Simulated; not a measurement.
Inside a calculation. Model: Ellingham lines: oxide stability, oxygen pressures, gas ratios and reactions at interfaces. Computed by a small Python program that keeps every step. Command: `OMP_NUM_THREADS=1 python calculate.py 3027720 3027721 out.jsonl elling walk`. One thread of a shared host (Intel(R) Xeon(R) Processor @ 2.30GHz), about 0.01 s of CPU time with the checks. Intermediate numbers are printed to about 6 digits and carried at full precision; extremes and crossings named in words are read from the listed rows.

dG = dH - T dS with constant dH and dS, pure solids at unit activity unless said otherwise, pressures in bar. The gas reaction is 2 H2 + O2 -> 2 H2O. Melting, changes of phase, lower oxides and carbides, which would bend or add lines, are left out.

Inputs (values chosen for the exercise, modelled on NiO (oxide 1) and Al2O3 (oxide 2)):
```
quantity                                       value       unit
dH of oxide 1                                 -473.5  kJ/mol O2
dS of oxide 1                                   -170  J/(mol K)
dH of oxide 2                                  -1120  kJ/mol O2
dS of oxide 2                                   -203  J/(mol K)
dH of the gas reaction                          -492  kJ/mol O2
dS of the gas reaction                          -110  J/(mol K)
metal atoms per O2 in oxide 1, n                   2          -
activity of metal 1 in an alloy              0.00022          -
temperature T                                   1025          K
gas ratio supplied, reducing over oxidising      450          -
dH of 2 C + O2 -> 2 CO                          -223  kJ/mol O2
dS of 2 C + O2 -> 2 CO                           175  J/(mol K)
```

Reactions per mole of O2: 2 Ni + O2 -> oxide 1; 4/3 Al + O2 -> oxide 2. Gas buffer: H2/H2O.

Constants: R = 8.314462618 J/(mol K).

## Free energies and dissociation pressures

dG = dH - T dS; metal and oxide coexist at log10 p(O2) = dG/(R T ln 10).

dG of oxide 1 = -299.25 kJ/mol O2

dG of oxide 2 = -911.925 kJ/mol O2

log10 p(O2) of oxide 1 = -15.2497

log10 p(O2) of oxide 2 = -46.4714

Oxide 2 lies lower, so its metal takes oxygen from the other oxide.

## Displacement at an interface

Metal 2 + oxide 1 -> metal 1 + oxide 2 has dG_x = dG_2 - dG_1 per mole of O2 moved. With metal 1 dissolved at activity a the reaction gains n R T ln a; it is at equilibrium for log10 a* = -dG_x/(n R T ln 10). The lines cross at T_x = (dH_2 - dH_1)/(dS_2 - dS_1).

dG_x, pure metals = -612.675 kJ/mol O2

dG_x at the activity a = -756.223 kJ/mol O2

log10 a* = 15.6108

Crossing temperature T_x: none between 300 and 2500 K

Metal 2 reduces oxide 1 at any activity of metal 1 up to 1, since a* is not below 1: an interlayer of oxide 2 grows. Compounds of the two metals and mixed oxides are left out and can change the verdict.

## The gas buffer

log10 p(O2) of the gas = dG_gas/(R T ln 10) - 2 log10(ratio); an oxide is in equilibrium with the ratio log10 r* = (dG_gas - dG_oxide)/(2 R T ln 10).

dG of the gas reaction = -379.25 kJ/mol O2

log10 p(O2) of the gas = -24.6329

log10 r* of oxide 1 = -2.03839

log10 r* of oxide 2 = 13.5725

The gas oxidises metal 2 and keeps metal 1 clean: selective oxidation. The window for selective oxidation is 15.61 decades of the ratio wide.

## Temperature at which the supplied gas reduces oxide 1; reduction by carbon

With r* the gas ratio in equilibrium with oxide 1 (a higher ratio reduces it), r* = ratio at T_r = (dH_gas - dH_1)/(dS_gas - dS_1 + 2 R ln ratio), given only if between 300 and 2500 K. Carbon reduces oxide 1 at 1 bar of CO above T_C = (dH_C - dH_1)/(dS_C - dS_1); log10 p(CO) at T = (dG_1 - dG_C)/(2 R T ln 10).

T_r: none between 300 and 2500 K

T_C = 726.087 K

log10 p(CO) = 2.62761

The CO line falls with T because the reaction makes gas, while oxide lines rise, so they cross. Pumping CO down to 1e-6 bar lowers T_C to 436 K, where kinetics, not equilibrium, decide.

## The diagram

dG = dH - T dS for each reaction; the gas line is dG_gas - 2 R T ln(ratio), that is R T ln p(O2) of the supplied gas; the ratio in equilibrium with an oxide is log10 r* = (dG_gas - dG_oxide)/(2 R T ln 10).

Lines (kJ/mol O2):
```
T (K)  oxide 1   oxide 2  supplied gas  log10 r* 1  log10 r* 2
500     -388.5  -1018.50      -487.795    -2.53333     30.3739
650     -363.0   -988.05      -486.534    -2.31033     22.8040
800     -337.5   -957.60      -485.272    -2.17096     18.0728
950     -312.0   -927.15      -484.011    -2.07560     14.8357
1100    -286.5   -896.70      -482.749    -2.00625     12.4815
1250    -261.0   -866.25      -481.488    -1.95354     10.6922
1400    -235.5   -835.80      -480.226    -1.91212      9.2864
1600    -201.5   -795.20      -478.544    -1.86898      7.8220
```

Oxide 1 is reduced in the supplied gas at all these T. Oxide 2 is stable in the supplied gas at all these T. The gap of log10 r* between the oxides goes from 32.9 to 9.7 decades: it is the difference in dG over 2 R T ln 10.

Checks made by the program: the equilibrium ratio against the equilibrium constant of the reduction (relative difference below 1e-10).
